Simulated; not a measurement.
Worked calculation: competing polymorphs of an oxide film: bulk, surface, grain-boundary, dopant and field terms. Computed by a small Python program that keeps every step. Command: `OMP_NUM_THREADS=1 python calculate.py 3003755 3003756 out.jsonl polymorph walk`. One thread of a shared host (Intel(R) Xeon(R) Processor @ 2.30GHz), about 0.01 s of CPU time with the checks. Intermediate numbers are printed to about 6 digits and carried at full precision; extremes and crossings named in words are read from the listed rows.

Phases: monoclinic m (reference), polar orthorhombic o, tetragonal t. Free energies per formula unit (f.u.); 1 J/m^2 x angstrom^3/nm = 6.241509 meV.

Inputs (values chosen for the exercise, of the order of those of hafnia and zirconia):
```
quantity,value,unit
energy of the polar phase o over m,57.2,meV/f.u.
energy of the tetragonal phase t over m,118,meV/f.u.
entropy of o over m,0.0069,meV/(f.u. K)
entropy of t over m,0.065,meV/(f.u. K)
surface energy of m,2.81,J/m^2
surface energy of o,2.41,J/m^2
surface energy of t,2.22,J/m^2
grain-boundary energy over surface energy,0.62,-
volume per formula unit Omega,33.3,angstrom^3
film thickness h,20,nm
grain radius R,24,nm
temperature T,700,K
dopant content x,3.8,%
shift of o per % of dopant,-2.6,meV/f.u.
shift of t per % of dopant,-13,meV/f.u.
polarisation of o,41,microcoulomb/cm^2
field E,0.44,MV/cm
width sigma of ln R,0.5,-
interlayer thickness (SiO2),0.99,nm
```

Geometry: columnar grains in a film.

permittivities of m, o, t: [21, 29, 39]

## Bulk terms

Bulk term b = H - T S + (shift) x, zero for m. The undoped bulk turns from m to t at T = H_t/S_t.

b (meV/f.u.): m 0.00, o 42.49, t 23.10

bulk m-t temperature = 1815.38 K

## Free energies of the grain

Area per volume: A = 2/h + f_b/R (two free faces; the side wall 2/R is shared by two grains and carries f_b gamma); G = b + gamma Omega A.

area per volume A = 0.125833 1/nm

G less G(m) (meV/f.u.): m 0.0000, o 32.0286, t 7.6694

G(o) - G(m) = 32.0286 meV/f.u.

G(t) - G(o) = -24.3592 meV/f.u.

The lowest phase is m, by 7.7 meV/f.u. over t, as in the bulk terms. Caution: this is an equilibrium ranking; real films often keep the phase that nucleates first on cooling from t.

## Crossing points

With G = b + gamma Omega A (b the bulk free energy per formula unit, A the area per volume), two phases i, j cross at A_ij = (b_j - b_i)/(Omega (gamma_i - gamma_j)); o has a window only if A_mo < A_ot.

A_mo = 0.511085 1/nm

A_ot = -0.491010 1/nm

A_mt = 0.188376 1/nm

o has no window: the sequence goes from m to t at A = 0.188 1/nm.

## Phase shares in a spread of grain sizes

Grain radii are log-normal by volume with median R and width sigma; the share with A above A* is that with radius below R*, R* = f_b/(A* - 2/h) (all grains if A* <= 2/h), share = (1/2) erfc[-ln(R*/R)/(sqrt 2 sigma)]. Effective permittivity of a layer of thickness h built of such grains, taken in parallel: sum of share x eps; EOT = interlayer + 3.9 h/eps.

volume shares: m 0.993051, o 0.000000, t 0.006949

share of o = 0

effective permittivity = 21.1251

equivalent oxide thickness = 4.68229 nm

One phase holds nearly all the volume.

## A field

The polar phase gains -P E Omega (1 microcoulomb/cm^2 x MV/cm x angstrom^3 = 0.006241509 meV); the dielectric term -(1/2) eps_0 (eps - 1) E^2 Omega is left out. Where t lies below o, o is reached at E_up = [G(o) - G(t)]/(P Omega), else 0.

gain P E Omega = 3.74947 meV/f.u.

G(t) - G(o) in the field = -20.6097 meV/f.u.

crossing field E_up = 2.85854 MV/cm

The field is too weak to reach o. m lies lower than both at zero field, so this holds only while m is avoided.

## Thickness series

Bulk term b = H - T S + (shift) x, zero for m. The median radius is held at R.

Against thickness:
```
h (nm),A at R (1/nm),share m,share o,share t,eps,EOT (nm)
3,0.692500,0.000000,0,1.00000,39.0000,1.29000
4,0.525833,0.000000,0,1.00000,39.0000,1.39000
6,0.359167,0.000000,0,1.00000,39.0000,1.59000
8,0.275833,0.000000,0,1.00000,39.0000,1.79000
11,0.207652,0.003054,0,0.99695,38.9450,2.09155
15,0.159167,0.934847,0,0.06515,22.1728,3.62837
22,0.116742,0.996043,0,0.00396,21.0712,5.06190
35,0.082976,0.999424,0,0.00058,21.0104,7.48679
```

From 3 to 35 nm the share of t goes from 1.00 to 0.00 and that of m from 0.00 to 1.00; o stays under 2 %. A at the median radius runs from 0.693 down to 0.083 1/nm, against the crossings A_mo = 0.511, A_ot = -0.491 and A_mt = 0.188; the majority phase is t in the thinnest film and m in the thickest.

## Dopant series

The formulas are those given above.

Against dopant content:
```
x (%),A_mo (1/nm),A_ot (1/nm),share m,share o,share t
0.0,0.629925,0.50975,1.000000,0,0.00000
1.0,0.598651,0.24639,1.000000,0,0.00000
2.0,0.567377,-0.01697,0.999999,0,0.00000
3.0,0.536104,-0.28032,0.999929,0,0.00007
4.0,0.504830,-0.54368,0.972013,0,0.02799
5.0,0.473556,-0.80704,0.000000,0,1.00000
6.5,0.426646,-1.20208,0.000000,0,1.00000
8.0,0.379735,-1.59711,0.000000,0,1.00000
10.0,0.317188,-2.12383,0.000000,0,1.00000
```

The dopant lowers t by 13 and o by 2.6 meV per %, so A_ot falls faster than A_mo. The share of o stays under 2 % at every content listed. t holds the majority from x = 5 % on.

Checks made by the program: equal free energies at A_mt (relative difference below 1e-10).
